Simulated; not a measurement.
Changing the temperature T: mobility limited by charged threading dislocations. Computed by a small Python program. Command: `OMP_NUM_THREADS=1 python calculate.py 3026125 3026126 out.jsonl disl sweep`. One thread of a shared host (Intel(R) Xeon(R) Processor @ 2.30GHz), about 0.01 s of CPU time with the checks.

Parallel lines trap electrons, one site every c, and the current flows across them. Donors are taken as fully ionised and statistics as non-degenerate; SI units, mass times m_0.

Inputs (values chosen for the exercise, modelled on GaN):

| quantity | value | unit |
|---|---|---|
| effective mass m | 0.21 | m_0 |
| permittivity eps | 9.7 | - |
| site spacing c along the line | 5.185 | angstrom |
| largest filling f_0 | 0.5 | - |
| acceptor level E_t below the band edge | 0.81 | eV |
| dislocation density N_dis | 8.8e+08 | 1/cm^2 |
| donor density N | 4.9e+16 | 1/cm^3 |
| lattice mobility at 300 K | 1200 | cm^2/(V s) |

Band: parabolic. Filling of the line: limited by its own charge.

Constants: m_0 = 9.1093837015e-31 kg; k_B = 1.380649e-23 J/K; hbar = 1.054571817e-34 J s; e^2/(4 pi eps_0) = 14.39964548 eV angstrom; k_B = 8.617333262e-05 eV/K; eps_0 = 8.8541878128e-12 F/m; e = 1.602176634e-19 C.

Method:
- Filling f solves f = min(f_0, f*), where f* makes the line potential equal the available energy: (e^2 f/(4 pi eps eps_0 c)) (2 ln(R/r_0) - 1) = E_t - k_B T ln(N_c/N), R = sqrt(f/(pi c N)) the Read radius, r_0 = c/f, N_c = 2 (m k_B T/(2 pi hbar^2))^(3/2). Free electrons n = N - f N_dis/c; screening length lambda = sqrt(eps eps_0 k_B T/(e^2 n)).
- tau(k) = hbar^3 (eps eps_0)^2 c^2 (1 + 4 lambda^2 k^2)^(3/2)/(N_dis m e^4 f^2 lambda^4), k the wave number across the lines; mu_dis = (e/m) int x tau exp(-x) dx with x = hbar^2 k^2/(2 m k_B T), 160 Gauss-Legendre points in sqrt(x) from 0 to sqrt(32). Closed form for lambda k >> 1: mu = 30 sqrt(2 pi) (eps eps_0)^2 c^2 (k_B T)^(3/2)/(N_dis e^3 f^2 lambda sqrt(m)).
- Other processes: Brooks-Herring mobility of a classical gas, mu_I = 128 sqrt(2 pi) (eps eps_0)^2 (k_B T)^(3/2)/(N e^3 sqrt(m) [ln(1 + b) - b/(1 + b)]), b = 24 m k_B T lambda^2/hbar^2; lattice mobility times (T/300 K)^(-2); Matthiessen's rule.

One run for each value:

| temperature T (K) | total mobility (cm^2/(V s)) | dislocation mobility (cm^2/(V s)) | lattice mobility (cm^2/(V s)) | impurity mobility (cm^2/(V s)) |
|---|---|---|---|---|
| 80 | 1339 | 2437 | 16875 | 3603 |
| 110 | 1607 | 3339 | 8926 | 4747 |
| 140 | 1719 | 4295 | 5510 | 5975 |
| 250 | 1265 | 8275 | 1728 | 10975 |
| 340 | 822 | 12214 | 934 | 15510 |
| 450 | 506 | 18174 | 533 | 21488 |
| 600 | 294 | 29293 | 300 | 30296 |

Give the missing row, temperature T (K) = 190.

Computed row; columns: (1) temperature T (K); (2) total mobility (cm^2/(V s)); (3) dislocation mobility (cm^2/(V s)); (4) lattice mobility (cm^2/(V s)); (5) impurity mobility (cm^2/(V s)):
```
(1)   (2)   (3)   (4)   (5)
190  1604  6006  2992  8163
```

Interpolating between the two neighbouring rows (the first column on a logarithmic scale, the others too where they are positive) misses most in total mobility (cm^2/(V s)), by 8.8 %. Over the rows, total mobility (cm^2/(V s)) goes from 1340 through a maximum among these rows, 1720 at 140, to 294; dislocation mobility (cm^2/(V s)) rises from 2440 to 29300 (exponent d ln y / d ln x 0.99 between the first rows and 1.7 between the last); lattice mobility (cm^2/(V s)) falls from 16900 to 300 (exponent d ln y / d ln x about -2.0 throughout). At the low end the exponent of dislocation mobility is 0.99, close to 1: T^(3/2) over lambda, which grows as T^(1/2).

Caution (rows 80.0, 110, 140, 190, 250, 340): the Read radius sqrt(f/(pi c N)) exceeds three screening lengths: the line potential is not weak, and the Born approximation overstates the scattering, possibly several times.

Extremes, crossings and ranges named in words are read from the listed rows.
